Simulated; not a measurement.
Gas equilibrium in the Si-H-Cl system over solid silicon: deposition, etching and selectivity: one step, computed by a small program. Command: `OMP_NUM_THREADS=1 python calculate.py 3004682 3004683 out.jsonl sicl walk`. One thread of a shared host (Intel(R) Xeon(R) Processor @ 2.30GHz), about 0.1 s of CPU time with the checks.

Ideal gas over pure silicon; species H2, HCl, SiCl4, SiHCl3, SiH2Cl2, SiCl2; Cl2 and SiH4 are negligible. Pressures in bar.

Problem. Equilibrium constants. K_i = exp[-(dH_i - T dS_i)/(R T)]. Eliminating Cl2 with HCl, a species SiH_a Cl_c has p = K_i K_HCl^(-c) p(HCl)^c p(H2)^((a - c)/2) =: Q_i p(HCl)^c p(H2)^((a - c)/2).

Inputs (values chosen for the exercise, modelled on the Si-H-Cl system): temperature T = 1110 K.

Silicon source: SiHCl3.

dH of formation from Si, H2, Cl2 (kJ/mol): HCl -94.85, SiCl4 -661.2, SiHCl3 -499.9, SiH2Cl2 -323.8, SiCl2 -170.3

dS of formation (J/(mol K)): HCl 6.12, SiCl4 -130, SiHCl3 -104, SiH2Cl2 -90.6, SiCl2 35.1

Constants: R = 8.314462618 J/(mol K).

Give: log10 K_i; log10 Q_i.

Solution.

log10 K_i: HCl 4.78, SiCl4 24.32, SiHCl3 18.09, SiH2Cl2 10.50, SiCl2 9.85

log10 Q_i: SiCl4 5.192, SiHCl3 3.742, SiH2Cl2 0.939, SiCl2 0.281
